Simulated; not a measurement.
Worked calculation: Monte Carlo simulation of one carrier in a uniform electric field. Computed by a small Python program that keeps every step. Command: `OMP_NUM_THREADS=1 python calculate.py 3005627 3005628 out.jsonl mcfl walk`. One thread of a shared host (Intel(R) Xeon(R) Processor @ 2.30GHz), about 2 s of CPU time with the checks. Intermediate numbers are printed to about 6 digits and carried at full precision; extremes and crossings named in words are read from the listed rows.

The force e F acts along +z. Flights end at the constant total rate Gamma; the part of Gamma that the real rates do not fill is self-scattering, which leaves k unchanged. One valley, no impurities and no intervalley scattering.

Inputs (values chosen for the exercise, modelled on GaN):

| quantity | value | unit |
|---|---|---|
| effective mass m | 0.207 | m_0 |
| static permittivity eps_s | 9.7 | - |
| high-frequency permittivity eps_inf | 5.3 | - |
| density rho | 6150 | kg/m^3 |
| sound velocity v_l | 7790 | m/s |
| acoustic deformation potential D_A | 8.2 | eV |
| optical phonon energy hbar w | 93.1 | meV |
| lattice temperature T | 300 | K |
| electric field F | 0.69 | kV/cm |
| energy E_max up to which Gamma must cover the rates | 0.4 | eV |
| seed of the random numbers | 59103 | - |

Crystal: polar. Band: parabolic.

starting wave vector (1/nm): 0.0077  0.074  -0.053

Constants: k_B = 1.380649e-23 J/K; e = 1.602176634e-19 C; hbar = 1.054571817e-34 J s; m_0 = 9.1093837015e-31 kg; hbar = 6.582119569e-16 eV s; eps_0 = 8.8541878128e-12 F/m; k_B = 8.617333262e-05 eV/K.

## Total rate Gamma

Parabolic band: E = hbar^2 k^2/(2 m), speed v = hbar k/m, states per spin, volume and energy g(E) = m k/(2 pi^2 hbar^2). Masses are multiplied by m_0 and all formulas are in SI units. Phonon occupation N_q = 1/(exp(hbar w/(k_B T)) - 1). Acoustic deformation potential (elastic, equipartition, absorption and emission together): 1/tau = 2 pi k_B T D_A^2 g(E)/(hbar rho v_l^2). Polar optical, unscreened: W = e^2 w (1/eps_inf - 1/eps_s) m (1 + 2 alpha E') ln|(k + k')/(k - k')| / (4 pi eps_0 hbar^2 k), times N_q for absorption (E' = E + hbar w) and N_q + 1 for emission (E' = E - hbar w > 0), with alpha = 0 for a parabolic band; mean cosine of the angle <cos> = (k^2 + k'^2)/(2 k k') - 1/ln|(k + k')/(k - k')|. Gamma is 1.05 times the largest total rate on the grid E = (j + 1/2) E_max/400, j = 0..399.

largest total rate = 94.7897 1e12/s

energy of the largest rate = 306.5 meV

Gamma = 99.5292 1e12/s

## Flight 1

Random numbers (0.02 to 0.98, from up to 60 sets tried for early real events), one row a flight:
```
       r1      r2      r3      r4
1  0.7555  0.2851  0.7865  0.3110
2  0.7820  0.0220  0.8779  0.5101
3  0.0786  0.4535  0.3248  0.9404
4  0.2027  0.8417  0.7423  0.5503
5  0.1244  0.6772  0.2606  0.9546
6  0.3122  0.3676  0.0548  0.4991
7  0.2886  0.3284  0.9639  0.5202
```

Flight: t = -ln(r1)/Gamma; k_z grows by e F t/hbar; E follows from the band; dz = (E_end - E_start)/(e F). Use row 1 of the random numbers.

flight time t = 2.81702 fs

k at the end of the flight (1/nm): 0.0077000  0.0740000  -0.0527047

energy at the end = 1.53008 meV

displacement dz = -0.0832665 nm

## Scattering event 1

Choice: with cumulative rates in the order acoustic, absorption, emission, the process is the first whose sum exceeds r2 Gamma; if none, self-scattering. Final state: E' = E, E + hbar w or E - hbar w gives k'. Isotropic processes: cos(theta) = 1 - 2 r3 from the z axis, phi = 2 pi r4, k' (sin theta cos phi, sin theta sin phi, cos theta). Polar processes: cos(b) = [1 + xi - (1 + 2 xi)^r3]/xi, xi = 2 k k'/(k - k')^2, b from the old direction n; new direction cos b n + sin b (cos phi e1 + sin phi e2), e1 = (z x n)/|z x n|, e2 = n x e1.

cumulative rates (1e12/s): acoustic 0.08939, absorption 3.81512, emission 3.81512

r2 Gamma = 28.3758 1e12/s

Process chosen: self-scattering

k after event 1, the start of the next flight (1/nm): 0.0077000  0.0740000  -0.0527047

## Flight 2

Use row 2 of the random numbers.

flight time t = 2.47064 fs

k at the end of the flight (1/nm): 0.0077000  0.0740000  -0.0524457

energy at the end = 1.52507 meV

displacement dz = -0.0726451 nm

## Scattering event 2

The formulas are those given above.

cumulative rates (1e12/s): acoustic 0.08924, absorption 3.81501, emission 3.81501

r2 Gamma = 2.18964 1e12/s

Process chosen: absorption

k after event 2, the start of the next flight (1/nm): 0.465615  -0.478407  0.261603

## All printed flights

Drift estimate: sum dz / sum t.

Flights:

| flight | t (fs) | E at the end (meV) | dz (nm) | process | k_x (1/nm) | k_y (1/nm) | k_z (1/nm) |
|---|---|---|---|---|---|---|---|
| 1 | 2.8170 | 1.5301 | -0.08327 | self-scattering | 0.007700 | 0.074000 | -0.052705 |
| 2 | 2.4706 | 1.5251 | -0.07265 | absorption | 0.465615 | -0.478407 | 0.261603 |
| 3 | 25.5541 | 94.8844 | 3.75785 | self-scattering | 0.465615 | -0.478407 | 0.264282 |
| 4 | 16.0358 | 95.0484 | 2.37768 | self-scattering | 0.465615 | -0.478407 | 0.265963 |
| 5 | 20.9411 | 95.2642 | 3.12771 | self-scattering | 0.465615 | -0.478407 | 0.268158 |
| 6 | 11.6962 | 95.3855 | 1.75810 | self-scattering | 0.465615 | -0.478407 | 0.269384 |
| 7 | 12.4859 | 95.5157 | 1.88566 | self-scattering | 0.465615 | -0.478407 | 0.270693 |

drift estimate from these flights = 138598 m/s

6 of the 7 flights end in self-scattering. So few flights say little about the drift velocity: the estimate is noise at this length.

## Low-field mobility from the linear Boltzmann equation

On the grid E_j = (j + 1/2) hbar w/12 up to 20 k_B T + 2 hbar w, solve (sum of rates) l(E) = v(E) + W_abs <cos> l(E + hbar w) + W_em <cos> l(E - hbar w); mu_0 = e sum g v l exp(-E/k_B T)/(3 k_B T sum g exp(-E/k_B T)).

low-field mobility mu_0 = 2103.83 cm^2/(V s)

## Long runs: velocity against field

Each row: 250 carriers from a thermal start, 1600 flights each, the first half discarded, random numbers not printed; the error is the standard error over ten groups; the mean energy is taken at the ends of flights, which sample time evenly. Fields at which more than 0.02 % of the events exceed Gamma are left out.

Monte Carlo results:

| F (kV/cm) | drift velocity (1e5 m/s) | error (1e5 m/s) | mu_0 F (1e5 m/s) | mean energy (meV) | real events (%) |
|---|---|---|---|---|---|
| 0.17 | 0.0557 | 0.025 | 0.035765 | 42.0 | 7.51 |
| 0.34 | 0.0867 | 0.024 | 0.071530 | 43.1 | 7.52 |
| 0.69 | 0.1170 | 0.010 | 0.145164 | 42.9 | 7.53 |
| 1.40 | 0.2770 | 0.023 | 0.294536 | 42.0 | 7.55 |
| 2.80 | 0.4840 | 0.018 | 0.589073 | 43.8 | 7.65 |

At the lowest field the drift velocity is 1.56 +/- 0.70 of the ohmic value mu_0 F, at the highest 0.82 +/- 0.03. The mean energy goes from 42 to 44 meV against the parabolic-band thermal value 3 k_B T/2 = 39 meV. Only 8 to 8 % of the events are real; the rest is the price of a constant Gamma. Where hbar w is several k_B T, energy relaxes slowly and the low-field energies may still be drifting.

Checks made by the program: energy gained in the printed flights against e F dz (relative difference 4e-09).
